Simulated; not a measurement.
Changing the generation rate G: carrier lifetime from Shockley-Read-Hall, radiative, Auger and surface recombination. Computed by a small Python program. Command: `OMP_NUM_THREADS=1 python calculate.py 3021619 3021620 out.jsonl lifetime sweep`. One thread of a shared host (Intel(R) Xeon(R) Processor @ 2.30GHz), about 0.03 s of CPU time with the checks.

Energies are counted from the top of the valence band. Boltzmann statistics, full ionisation, and equal excess densities of electrons and holes.

Inputs (values chosen for the exercise, with bands modelled on GaN): gap E_g = 3.39 eV; electron mass m_e = 0.207 m_0; valleys M_c = 1; hole mass m_h = 1.42 m_0; temperature T = 300 K; doping N = 2e+18 cm^-3; trap level E_t = 1.44 eV; trap density N_t = 5.4e+12 cm^-3; electron cross-section sigma_n = 1.8e-16 cm^2; hole cross-section sigma_p = 2.1e-14 cm^2; radiative coefficient B = 6.9e-10 cm^3/s; Auger coefficient C_n = 2.9e-31 cm^6/s; Auger coefficient C_p = 1.8e-31 cm^6/s.

Doping: n-type. Surface term: none.

Constants: m_0 = 9.1093837015e-31 kg; k_B = 1.380649e-23 J/K; h = 6.62607015e-34 J s; k_B = 8.617333262e-05 eV/K.

Method:
- N_c = 2 M_c (2 pi m_e k_B T/h^2)^(3/2) and N_v = 2 (2 pi m_h k_B T/h^2)^(3/2), masses in units of m_0.
- n_i = sqrt(N_c N_v) exp(-E_g/2 k_B T); majority density N/2 + sqrt(N^2/4 + n_i^2), minority density n_i^2 over it.
- v = sqrt(3 k_B T/m) with m_e or m_h; tau_n0 = 1/(sigma_n v_n N_t), tau_p0 = 1/(sigma_p v_p N_t); n1 = N_c exp(-(E_g - E_t)/k_B T), p1 = N_v exp(-E_t/k_B T).
- With n = n_0 + dn, p = p_0 + dn and U/dn = 1/tau: (n p - n_i^2)/dn = n_0 + p_0 + dn = s; 1/tau_SRH = s/[tau_p0 (n + n1) + tau_n0 (p + p1)]; 1/tau_rad = B s; 1/tau_Aug = (C_n n + C_p p) s; the rates add.
- dn solves dn/tau_eff(dn) = G (60 bisections in ln dn between 1e-2 and 1e22 cm^-3); the splitting of the quasi-Fermi levels is k_B T ln(n p/n_i^2).

One run for each value; columns: (1) generation rate G (cm^-3 s^-1); (2) steady excess density (cm^-3); (3) lifetime in the steady state (s); (4) quasi-Fermi splitting under G (eV):
```
(1)              (2)         (3)     (4)
1.00e+16  7.2345e+06  7.2345e-10  2.6256
1.00e+17  7.2345e+07  7.2345e-10  2.6851
2.00e+18  1.4469e+09  7.2345e-10  2.7626
2.00e+19  1.4469e+10  7.2345e-10  2.8221
3.00e+20  2.1703e+11  7.2345e-10  2.8921
4.00e+21  2.8938e+12  7.2345e-10  2.9591
5.00e+22  3.6172e+13  7.2343e-10  3.0244
6.00e+23  4.3398e+14  7.2330e-10  3.0886
8.00e+24  5.7714e+15  7.2143e-10  3.1556
1.00e+26  6.9932e+16  6.9932e-10  3.2209
```

What does the table show, and why?

Over the rows, steady excess density (cm^-3) rises from 7.23e6 to 6.99e16 (exponent d ln y / d ln x about 1.00 throughout); lifetime in the steady state (s) falls from 7.23e-10 to 6.99e-10; quasi-Fermi splitting under G (eV) rises from 2.63 to 3.22 (exponent d ln y / d ln x 0.0097 between the first rows and 0.0081 between the last). The exponent of steady excess density stays between 0.99 and 1.00, near 1: the lifetime is constant. The local ideality factor, d(splitting)/d(k_B T ln G), stays at 1.00; once dn is well above the equilibrium minority density it is 1 at low injection with a constant lifetime or for radiative recombination, 2 for first-order recombination at high injection and 2/3 for Auger recombination at high injection.

Caution (all rows): the doping is near the effective density of states, where Boltzmann statistics fail and the gap narrows.

Extremes, crossings and ranges named in words are read from the listed rows.
